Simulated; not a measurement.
# Monte Carlo simulation of one carrier in a uniform electric field, step by step

A worked calculation. Computed by a small Python program that keeps every step. Command: `OMP_NUM_THREADS=1 python calculate.py 3005302 3005303 out.jsonl mcfl walk`. One thread of a shared host (Intel(R) Xeon(R) Processor @ 2.30GHz), about 2 s of CPU time with the checks. Intermediate numbers are printed to about 5 digits and carried at full precision; extremes and crossings named in words are read from the listed rows.

The force e F acts along +z. Flights end at the constant total rate Gamma; the part of Gamma that the real rates do not fill is self-scattering, which leaves k unchanged. One valley, no impurities and no intervalley scattering.

Inputs (values chosen for the exercise, modelled on ZnO):

| quantity | value | unit |
|---|---|---|
| effective mass m | 0.279 | m_0 |
| static permittivity eps_s | 8.1 | - |
| high-frequency permittivity eps_inf | 3.7 | - |
| density rho | 5610 | kg/m^3 |
| sound velocity v_l | 6450 | m/s |
| acoustic deformation potential D_A | 7.4 | eV |
| optical phonon energy hbar w | 71 | meV |
| lattice temperature T | 500 | K |
| electric field F | 7.1 | kV/cm |
| energy E_max up to which Gamma must cover the rates | 0.4 | eV |
| seed of the random numbers | 19867 | - |

Crystal: polar. Band: parabolic.

starting wave vector (1/nm): 0.18  0.25  -0.21

Constants: k_B = 1.380649e-23 J/K; e = 1.602176634e-19 C; hbar = 1.054571817e-34 J s; m_0 = 9.1093837015e-31 kg; hbar = 6.582119569e-16 eV s; eps_0 = 8.8541878128e-12 F/m; k_B = 8.617333262e-05 eV/K.

## Total rate Gamma

Parabolic band: E = hbar^2 k^2/(2 m), speed v = hbar k/m, states per spin, volume and energy g(E) = m k/(2 pi^2 hbar^2). Masses are multiplied by m_0 and all formulas are in SI units. Phonon occupation N_q = 1/(exp(hbar w/(k_B T)) - 1). Acoustic deformation potential (elastic, equipartition, absorption and emission together): 1/tau = 2 pi k_B T D_A^2 g(E)/(hbar rho v_l^2). Polar optical, unscreened: W = e^2 w (1/eps_inf - 1/eps_s) m (1 + 2 alpha E') ln|(k + k')/(k - k')| / (4 pi eps_0 hbar^2 k), times N_q for absorption (E' = E + hbar w) and N_q + 1 for emission (E' = E - hbar w > 0), with alpha = 0 for a parabolic band; mean cosine of the angle <cos> = (k^2 + k'^2)/(2 k k') - 1/ln|(k + k')/(k - k')|. Gamma is 1.05 times the largest total rate on the grid E = (j + 1/2) E_max/400, j = 0..399.

largest total rate = 235.34 1e12/s

energy of the largest rate = 216.5 meV

Gamma = 247.11 1e12/s

## Flight 1

Random numbers (0.02 to 0.98, from up to 60 sets tried for early real events), one row a flight:
```
       r1      r2      r3      r4
1  0.1487  0.2074  0.0499  0.5412
2  0.5547  0.6969  0.9237  0.4855
3  0.0490  0.1231  0.4155  0.2806
4  0.8421  0.1907  0.7495  0.3360
5  0.3566  0.6795  0.7797  0.7659
6  0.5648  0.7542  0.5014  0.4974
7  0.3153  0.8382  0.8132  0.1968
```

Flight: t = -ln(r1)/Gamma; k_z grows by e F t/hbar; E follows from the band; dz = (E_end - E_start)/(e F). Use row 1 of the random numbers.

flight time t = 7.7124 fs

k at the end of the flight (1/nm): 0.18000  0.25000  -0.20168

energy at the end = 18.514 meV

displacement dz = -0.65872 nm

## Scattering event 1

Choice: with cumulative rates in the order acoustic, absorption, emission, the process is the first whose sum exceeds r2 Gamma; if none, self-scattering. Final state: E' = E, E + hbar w or E - hbar w gives k'. Isotropic processes: cos(theta) = 1 - 2 r3 from the z axis, phi = 2 pi r4, k' (sin theta cos phi, sin theta sin phi, cos theta). Polar processes: cos(b) = [1 + xi - (1 + 2 xi)^r3]/xi, xi = 2 k k'/(k - k')^2, b from the old direction n; new direction cos b n + sin b (cos phi e1 + sin phi e2), e1 = (z x n)/|z x n|, e2 = n x e1.

cumulative rates (1e12/s): acoustic 1.056, absorption 54.098, emission 54.098

r2 Gamma = 51.251 1e12/s

Process chosen: absorption

k after event 1, the start of the next flight (1/nm): 0.52876  0.38993  -0.47314

## Flight 2

Use row 2 of the random numbers.

flight time t = 2.3849 fs

k at the end of the flight (1/nm): 0.52876  0.38993  -0.47057

energy at the end = 89.182 meV

displacement dz = -0.46693 nm

## Scattering event 2

The formulas are those given above.

cumulative rates (1e12/s): acoustic 2.32, absorption 49.81, emission 174.33

r2 Gamma = 172.21 1e12/s

Process chosen: emission

k after event 2, the start of the next flight (1/nm): 0.00810  -0.32591  0.16390

## All printed flights

Drift estimate: sum dz / sum t.

Flights:

| flight | t (fs) | E at the end (meV) | dz (nm) | process | k_x (1/nm) | k_y (1/nm) | k_z (1/nm) |
|---|---|---|---|---|---|---|---|
| 1 | 7.712 | 18.51 | -0.6587 | absorption | 0.52876 | 0.38993 | -0.47314 |
| 2 | 2.385 | 89.18 | -0.4669 | emission | 0.00810 | -0.32591 | 0.16390 |
| 3 | 12.205 | 18.80 | 0.8633 | absorption | -0.12218 | -0.11720 | 0.79303 |
| 4 | 0.695 | 89.96 | 0.2290 | absorption | 0.21681 | 0.95361 | 0.47149 |
| 5 | 4.173 | 161.54 | 0.8203 | emission | 0.02757 | 0.48203 | -0.65567 |
| 6 | 2.312 | 90.09 | -0.6278 | self-scattering | 0.02757 | 0.48203 | -0.65317 |
| 7 | 4.671 | 89.20 | -1.2611 | self-scattering | 0.02757 | 0.48203 | -0.64814 |

drift estimate from these flights = -32264 m/s

2 of the 7 flights end in self-scattering. So few flights say little about the drift velocity: the estimate is noise at this length.

## Low-field mobility from the linear Boltzmann equation

On the grid E_j = (j + 1/2) hbar w/12 up to 20 k_B T + 2 hbar w, solve (sum of rates) l(E) = v(E) + W_abs <cos> l(E + hbar w) + W_em <cos> l(E - hbar w); mu_0 = e sum g v l exp(-E/k_B T)/(3 k_B T sum g exp(-E/k_B T)).

low-field mobility mu_0 = 102.26 cm^2/(V s)

## Long runs: velocity against field

Each row: 250 carriers from a thermal start, 1600 flights each, the first half discarded, random numbers not printed; the error is the standard error over ten groups; the mean energy is taken at the ends of flights, which sample time evenly. Fields at which more than 0.02 % of the events exceed Gamma are left out.

Monte Carlo results:

| F (kV/cm) | drift velocity (1e5 m/s) | error (1e5 m/s) | mu_0 F (1e5 m/s) | mean energy (meV) | real events (%) |
|---|---|---|---|---|---|
| 1.8 | 0.0190 | 0.0100 | 0.01841 | 66.6 | 40.6 |
| 3.5 | 0.0335 | 0.0099 | 0.03579 | 67.1 | 40.6 |
| 7.1 | 0.0660 | 0.0130 | 0.07260 | 64.7 | 40.8 |
| 14.0 | 0.1290 | 0.0100 | 0.14316 | 65.4 | 40.8 |
| 28.0 | 0.2650 | 0.0120 | 0.28632 | 65.7 | 41.1 |

At the lowest field the drift velocity is 1.03 +/- 0.54 of the ohmic value mu_0 F, at the highest 0.93 +/- 0.04. The mean energy goes from 67 to 66 meV against the parabolic-band thermal value 3 k_B T/2 = 65 meV: the curve ends near the ohmic line. Only 41 to 41 % of the events are real; the rest is the price of a constant Gamma.

Checks made by the program: energy gained in the printed flights against e F dz (relative difference 1e-09).
